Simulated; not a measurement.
A single thermoelectric leg as a cooler, constant properties: two steps of the calculation.

One leg between Th and Tc = Th - dT, with R = (l/sg + 2 rc)/A and K = ka A/l. Half of the Joule heat, contacts included, reaches each end.

Values chosen for this exercise: size of the Seebeck coefficient S = 219 uV/K; electrical conductivity sg = 260 S/cm; thermal conductivity ka = 0.96 W/(m K); leg length l = 0.3 mm; leg area A = 2.5 mm^2; hot-side temperature Th = 310 K; resistivity of each of the two contacts rc = 1.7e-7 ohm cm^2; temperature difference dT = 25 K.

Problem 1. Resistance, conductance and the largest temperature difference. Z = S^2/(R K); the lowest cold side is Tc,min = (sqrt(1 + 2 Z Th) - 1)/Z, so dT,max = Z Tc,min^2/2.

Give: R; K; Z; Z Th; dT,max.

Solution 1.

R = 4.629 mohm
K = 8.000 mW/K
Z = 1.295 x 1e-3 1/K
Z Th = 0.4015
dT,max = 45.35 K

Problem 2. The two working points. Qc = S Tc I - I^2 R/2 - K dT, power W = S dT I + I^2 R, COP = Qc/W. Qc is largest at I_q = S Tc/R, and COP at I_c = S dT/(R (Mz - 1)), Mz = sqrt(1 + Z (Th + Tc)/2), where COP = (Tc/dT)(Mz - Th/Tc)/(Mz + 1).

Wanted: I_q; Qc at I_q; COP at I_q; I_c; Qc at I_c; COP at I_c.

Solution 2.

I_q = 13.484 A
Qc at I_q = 220.79 mW
COP at I_q = 0.24119
I_c = 6.6827 A
Qc at I_c = 113.74 mW
COP at I_c = 0.46746

The best COP is 4.10 % of the Carnot value Tc/dT, and it costs 48.5 % of the largest cooling power.

Numbers from a small program (`OMP_NUM_THREADS=1 python calculate.py 2800111 2800112 out.jsonl`; about 0.01 s on one thread of a shared Intel Xeon 2.30GHz).
